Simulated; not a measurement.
# Silicon, its oxide and volatile SiO: active and passive oxidation, oxide removal in vacuum and hydrogen, step by step

A worked calculation. Computed by a small Python program that keeps every step. Command: `OMP_NUM_THREADS=1 python calculate.py 3030566 3030567 out.jsonl sioeq walk`. One thread of a shared host (Intel(R) Xeon(R) Processor @ 2.30GHz), about 0.01 s of CPU time with the checks. Intermediate numbers are printed to about 7 digits and carried at full precision; extremes and crossings named in words are read from the listed rows.

Ideal gases, pure solids, standard pressure 1e5 Pa; N_Si = 49.9 atoms/nm^3, N_ox = 22.1 SiO2/nm^3, masses SiO 44.085 u and O2 31.998 u.

Inputs (values chosen for the exercise, modelled on the Si-O-H system):
```
quantity                                             value       unit
dH of Si + SiO2 -> 2 SiO(g)                          686.5     kJ/mol
dS of Si + SiO2 -> 2 SiO(g)                            336  J/(mol K)
dH of Si + 2 H2O -> SiO2 + 2 H2                     -421.3     kJ/mol
dS of Si + 2 H2O -> SiO2 + 2 H2                      -65.9  J/(mol K)
temperature T                                         1030          K
total pressure p                                      5000         Pa
oxidant fraction y                                    0.38        ppm
gas diffusivity of the oxidant at 273 K and 1e5 Pa    0.84     cm^2/s
diffusivity ratio D(SiO)/D(oxidant)                   0.62          -
boundary layer delta                                  0.27         cm
oxide thickness d                                      2.4         nm
evaporation coefficient alpha of SiO                 0.062          -
```

Ambient: H2O in hydrogen.

Constants: R = 8.314462618 J/(mol K); u = 1.6605390666e-27 kg; k_B = 1.380649e-23 J/K; e = 1.602176634e-19 C; N_A = 6.02214076e+23 1/mol.

## SiO pressure over Si and SiO2

At the Si/SiO2 contact p_eq(SiO) = 1e5 Pa x exp[-(dH - T dS)/(2 R T)]. Free evaporation: flux = alpha p_eq/sqrt(2 pi M k_B T); two SiO remove one SiO2, so the oxide thins at flux/(2 N_ox).

p_eq(SiO) = 2.334896e-04 Pa

evaporation flux = 0.1789942 1/(nm^2 s)

thinning rate = 0.004049643 nm/s

time to remove the oxide in vacuum = 592.6448 s

p_eq rises a decade for each 59 K. Caution: real oxides go by voids that nucleate and spread, which takes longer than uniform thinning.

## Active or passive

At the Si/SiO2 contact p_eq(SiO) = 1e5 Pa x exp[-(dH - T dS)/(2 R T)]. Wagner's model: across one boundary layer the oxidant flows in and SiO out, Si + H2O -> SiO + H2, so p_SiO(surface) = p_ox/ratio of diffusivities. Oxide forms when this reaches p_eq: p_c = [D(SiO)/D(ox)] p_eq. D = D0 (T/273)^1.75 (1e5/p); etch rate when active = D p_ox/(delta k_B T N_Si). The oxidant pressure at the surface is taken as zero. p_ox = y p.

oxidant pressure p_ox = 0.0019 Pa

critical pressure p_c = 1.447635e-04 Pa

p_ox/p_c = 13.12485

etch rate at min(p_ox, p_c) = 0.07778850 nm/min

temperature above which the surface stays bare = 1100.701 K

Passive: oxide covers the surface; the rate given is the largest active one, reached just below p_c.

## Can hydrogen reduce the oxide directly?

Si + 2 H2O = SiO2 + 2 H2 is in equilibrium at p(H2O)/p(H2) = exp[(dH - T dS)/(2 R T)].

equilibrium water fraction = 0.001092853 ppm

p_c over the pressure for direct reduction = 26.49277

Direct reduction needs under 0.0011 ppm of water, whereas the SiO route tolerates 0.029 ppm: a hydrogen bake cleans through SiO, helped by low total pressure.

## Removing the oxide in this ambient

The net loss of SiO is the evaporation flux alpha p_eq/sqrt(2 pi M k_B T) in series with diffusion, D(SiO) p_eq/(delta k_B T) with D(SiO) = ratio x D0 (T/273)^1.75 (1e5/p), less the oxidant supply, p_ox/p_c times that diffusion flux; time = 2 N_ox d/flux; none if the net flux is not positive (shown as 0).

net flux of SiO = 0 1/(nm^2 s)

bake time = 0 s

The oxide cannot be removed at this T.

## The boundary against temperature

The formulas are those given above.

Boundary:
```
T (K)  p_eq(SiO) (Pa)      p_c (Pa)   p_c/p (ppm)  largest etch rate, at p_ox = p_c (nm/min)  state at p_ox
973      2.231192e-05  1.383339e-05  2.766678e-03                               7.122648e-03        passive
1048     4.647746e-04  2.881602e-04  5.763205e-02                               1.568676e-01        passive
1123     6.453678e-03  4.001280e-03  8.002561e-01                               2.294099e+00         active
1198     6.446340e-02  3.996731e-02  7.993461e+00                               2.405336e+01         active
1273     4.909592e-01  3.043947e-01  6.087894e+01                               1.917285e+02         active
1348     2.983060e+00  1.849497e+00  3.698995e+02                               1.216044e+03         active
1423     1.498569e+01  9.291129e+00  1.858226e+03                               6.362099e+03         active
1498     6.404665e+01  3.970892e+01  7.941785e+03                               2.825858e+04         active
```

From 973 to 1498 K the tolerated oxidant rises by 6.5 decades, with the slope dH/2 = 3.56 eV. The given ambient is active in 6 of the eight rows. At 973 K a bare surface needs under 1.4e-5 Pa of oxidant, which is why cool epitaxy needs ultraclean gas, low pressure or high vacuum.

Checks made by the program: van 't Hoff slope (relative difference below 1e-10).
